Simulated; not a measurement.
Inside a calculation. Model: p-channel MOS with a buried SiGe layer: buried and surface channels.

Numbers from a small program (`OMP_NUM_THREADS=1 python calculate.py 2042026 2042027 out.jsonl`; about 0.03 s on one thread of a shared Intel Xeon 2.30GHz). Printed values are rounded.

Gate, insulator, undoped silicon cap (tc), undoped SiGe layer (tw), n-type body with full ionisation. One permittivity for all semiconductor layers. u is the upward band bending at the top of the SiGe layer, where the buried holes p2 sit as a sheet; the surface holes p1 sit at the insulator. Each sheet is one two-dimensional band: p = D Vt ln(1 + exp(eta)), D = m m0 q/(pi hbar^2). E0 = Eg - Vt ln(Nc/Nd) is the height of the Fermi level above the valence edge in the neutral body. Cox = eps0 eox/tox.

Inputs (values chosen for the exercise); band and dielectric values close to those of silicon: temperature T = 200 K; band gap Eg = 1.11 eV; relative permittivity eps_r = 11.6; conduction-band density of states at T Nc = 1.55e19 cm^-3; relative permittivity of the gate insulator (close to silicon dioxide) eox = 3.9; insulator thickness tox = 3.8 nm; donor density of the body below the channel Nd = 3.6e16 cm^-3; flat-band voltage Vfb = 0.38 V; germanium fraction of the buried layer x = 0.44; valence-band offset per unit of x kv = 0.8 eV; silicon cap thickness tc = 2.7 nm; thickness of the SiGe layer tw = 11.5 nm; density-of-states mass of holes at the surface m1 = 0.46 m0; density-of-states mass of holes in the SiGe m2 = 0.2 m0; hole mobility at the surface u1 = 100 cm^2/(V s); hole mobility in the SiGe u2 = 140 cm^2/(V s); quantisation energy, taken equal in both channels Eq = 0.06 eV; gate voltage Vg = -1.02 V.

Constants: q = 1.602176634e-19 C, kB = 1.380649e-23 J/K, hbar = 1.054571817e-34 J s, m0 = 9.1093837015e-31 kg, Vt = kB T/q, eps0 = 8.8541878128e-14 F/cm where lengths are in cm. Results are converted to the units shown.

Range of the model: Fixed quantisation energies and sheet charges are rough: real levels rise with the field, and thin caps let the two channels merge.

## Starting value

u = 0.8 V.

u at the start = 0.8 V

## Iteration 1: new u

Depletion below the SiGe: u - Vt = q Nd W^2/(2 eps0 eps_r) + q Nd W tw/(eps0 eps_r); N_dep = Nd W; eta2 = (u + kv x - Eq - E0)/Vt; us = u + q (N_dep + p2) tc/(eps0 eps_r); eta1 = (us - Eq - E0)/Vt; Vg = Vfb - us - q (N_dep + p1 + p2)/Cox. Newton step u(new) = u - (Vg(u) - Vg)/s, s = dVg/du by central differences over 1e-6 V.

W = 155.8614 nm
N_dep = 5.611012e11 cm^-2
p2 = 7.238697e12 cm^-2
us = 1.128512 V
p1 = 1.219811e13 cm^-2
Vg(u) = -4.274372 V
s = -168.2292
u after iteration 1 = 0.7806551 V

## Iteration 2: new u

As before.

W = 153.7903 nm
N_dep = 5.536452e11 cm^-2
p2 = 5.641938e12 cm^-2
us = 1.041601 V
p1 = 7.398578e11 cm^-2
Vg(u) = -1.884399 V
s = -49.25813
u after iteration 2 = 0.7631068 V

## Course of the iteration

Stop when the step is below 1e-10 V, or after 40 iterations.

Course of the iteration:

| iteration | u before the step (V) | step (V) |
|---|---|---|
| 1 | 0.8 | -0.0193 |
| 2 | 0.7806551 | -0.0175 |
| 3 | 0.7631068 | -0.0217 |
| 4 | 0.7414202 | -1.58e-3 |
| 5 | 0.7398431 | -1.15e-5 |
| 6 | 0.7398315 | -6.42e-10 |
| 7 | 0.7398315 | 0 |

Converged in 7 iterations.

## Hole sheets and mean mobility

converged u = 0.7398315 V

Depletion below the SiGe: u - Vt = q Nd W^2/(2 eps0 eps_r) + q Nd W tw/(eps0 eps_r); N_dep = Nd W; eta2 = (u + kv x - Eq - E0)/Vt; us = u + q (N_dep + p2) tc/(eps0 eps_r); eta1 = (us - Eq - E0)/Vt; Vg = Vfb - us - q (N_dep + p1 + p2)/Cox. Share p2/(p1 + p2); mean mobility (u1 p1 + u2 p2)/(p1 + p2); field in the cap q (N_dep + p2)/(eps0 eps_r).

p2 = 2.484719e12 cm^-2
p1 = 3.326426e7 cm^-2
share in the SiGe = 99.99866 %
mean mobility = 139.9995 cm^2/(V s)
field in the cap = 0.4714584 MV/cm
drop across the cap = 0.1272938 V

The drop across the cap is 0.362 of the offset kv x = 0.352 eV, so the surface is the shallower well for holes.
